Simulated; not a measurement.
Ellingham lines: oxide stability, oxygen pressures, gas ratios and reactions at interfaces: one step, computed by a small program.

dG = dH - T dS with constant dH and dS, pure solids at unit activity unless said otherwise, pressures in bar. The gas reaction is 2 H2 + O2 -> 2 H2O. Melting, changes of phase, lower oxides and carbides, which would bend or add lines, are left out.

Task: Displacement at an interface. Metal 2 + oxide 1 -> metal 1 + oxide 2 has dG_x = dG_2 - dG_1 per mole of O2 moved. With metal 1 dissolved at activity a the reaction gains n R T ln a; it is at equilibrium for log10 a* = -dG_x/(n R T ln 10). The lines cross at T_x = (dH_2 - dH_1)/(dS_2 - dS_1).

Inputs (values chosen for the exercise, modelled on Cu2O (oxide 1) and NiO (oxide 2)):
```
quantity                           value       unit
dH of oxide 1                     -337.9  kJ/mol O2
dS of oxide 1                       -145  J/(mol K)
dH of oxide 2                     -471.6  kJ/mol O2
dS of oxide 2                       -172  J/(mol K)
metal atoms per O2 in oxide 1, n       4          -
activity of metal 1 in an alloy    0.061          -
temperature T                       1375          K
```

Reactions per mole of O2: 4 Cu + O2 -> oxide 1; 2 Ni + O2 -> oxide 2.

dG of oxide 2 = -235.1 kJ/mol O2

dG of oxide 1 = -138.525 kJ/mol O2

Constants: R = 8.314462618 J/(mol K).

Give: dG_x, pure metals; dG_x at the activity a; log10 a*; crossing temperature T_x.

Result:

dG_x, pure metals = -96.575 kJ/mol O2

dG_x at the activity a = -224.48 kJ/mol O2

log10 a* = 0.91717

Crossing temperature T_x: none between 300 and 2500 K

Metal 2 reduces oxide 1 at any activity of metal 1 up to 1, since a* is not below 1: an interlayer of oxide 2 grows. Compounds of the two metals and mixed oxides are left out and can change the verdict.
